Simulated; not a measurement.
From one set of inputs to another, one input at a time: gas equilibrium in the Si-H-Cl system over solid silicon: deposition, etching and selectivity. Computed by a small Python program. Command: `OMP_NUM_THREADS=1 python calculate.py 3002578 3002579 out.jsonl sicl ladder`. One thread of a shared host (Intel(R) Xeon(R) Processor @ 2.30GHz), about 0.6 s of CPU time with the checks.

Ideal gas over pure silicon; species H2, HCl, SiCl4, SiHCl3, SiH2Cl2, SiCl2; Cl2 and SiH4 are negligible. Pressures in bar.

The inputs printed are set A. Inputs not listed in the table keep their values of set A, so the rows need not describe a real material.

Inputs (values chosen for the exercise, modelled on the Si-H-Cl system):

| quantity | value | unit |
|---|---|---|
| temperature T | 1090 | K |
| pressure p | 1 | bar |
| source per H2 in the feed y_s | 0.013 | - |
| HCl per H2 in the feed y_h | 0.0026 | - |
| start: log10 p(HCl)/bar | -1.5 | - |
| largest number of steps | 60 | - |

Silicon source: SiCl4.

dH of formation from Si, H2, Cl2 (kJ/mol): HCl -94.2, SiCl4 -662.1, SiHCl3 -499.5, SiH2Cl2 -324.4, SiCl2 -171.5

dS of formation (J/(mol K)): HCl 6.16, SiCl4 -130, SiHCl3 -100, SiH2Cl2 -92.8, SiCl2 35.8

Constants: R = 8.314462618 J/(mol K).

Method:
- Per H2: Cl = 4 y_s + y_h, H = 2 + y_h, Si = y_s. Cl/H is conserved; Si/Cl is not.
- K_i = exp[-(dH_i - T dS_i)/(R T)]. Eliminating Cl2 with HCl, a species SiH_a Cl_c has p = K_i K_HCl^(-c) p(HCl)^c p(H2)^((a - c)/2) =: Q_i p(HCl)^c p(H2)^((a - c)/2).
- Two unknowns: for a trial p(HCl), p(H2) follows from the sum of pressures = p; the residual is r = log10[(sum c p)/(2 p(H2) + sum a p)] - log10(Cl/H), the sums running over all species with c chlorine and a hydrogen atoms, HCl included.
- Newton steps in log10 p(HCl) with a backward difference of 1e-6; where no p(H2) fits (a dash) the trial is lowered by 0.5 and later steps stay below it, by halving; the larger root for p(H2) is taken; stop at |r| < 1e-10.
- (Si/Cl) in equilibrium = sum of silicon species/(sum c p). Yield = 1 - (Si/Cl)eq/(Si/Cl)feed: positive for deposition, negative for etching. The feed is at the boundary when y_s/(Cl per H2) equals the equilibrium ratio.

Each row keeps all changes above it:

| input moved | from | to | Si/Cl in equilibrium | share of chlorine as HCl | equilibrium yield |
|---|---|---|---|---|---|
| set A | - | - | 0.27026 | 0.16292 | -0.13510 |
| pressure p (bar) | 1 | 0.01 | 0.15684 | 0.52247 | 0.34128 |
| temperature T (K) | 1090 | 1100 | 0.15163 | 0.54721 | 0.36315 |
| source per H2 in the feed y_s | 0.013 | 0.19 | 0.25549 | 0.10515 | -0.02544 |
| HCl per H2 in the feed y_h | 0.0026 | 0.02 | 0.25564 | 0.10416 | -0.04945 |

Where does the difference come from?

Si/Cl in equilibrium goes from 0.270 to 0.256, a factor 0.946 in all. The largest single move comes from pressure p (a factor 0.580), and source per H2 in the feed y_s works against it (a factor 1.68). Share of chlorine as HCl goes from 0.163 to 0.104, a factor 0.639 in all. The largest single move comes from source per H2 in the feed y_s (a factor 0.192), and pressure p works against it (a factor 3.21). Equilibrium yield goes from -0.135 to -0.0495, +0.0857 in all. The largest single move comes from pressure p (+0.476), and source per H2 in the feed y_s works against it (-0.389). The single moves hold for this order of the switches; the total does not depend on the order.

Caution (all rows): at this temperature surface kinetics limit the rate, and the equilibrium yield only bounds the size of the real one.

Extremes, crossings and ranges named in words are read from the listed rows.
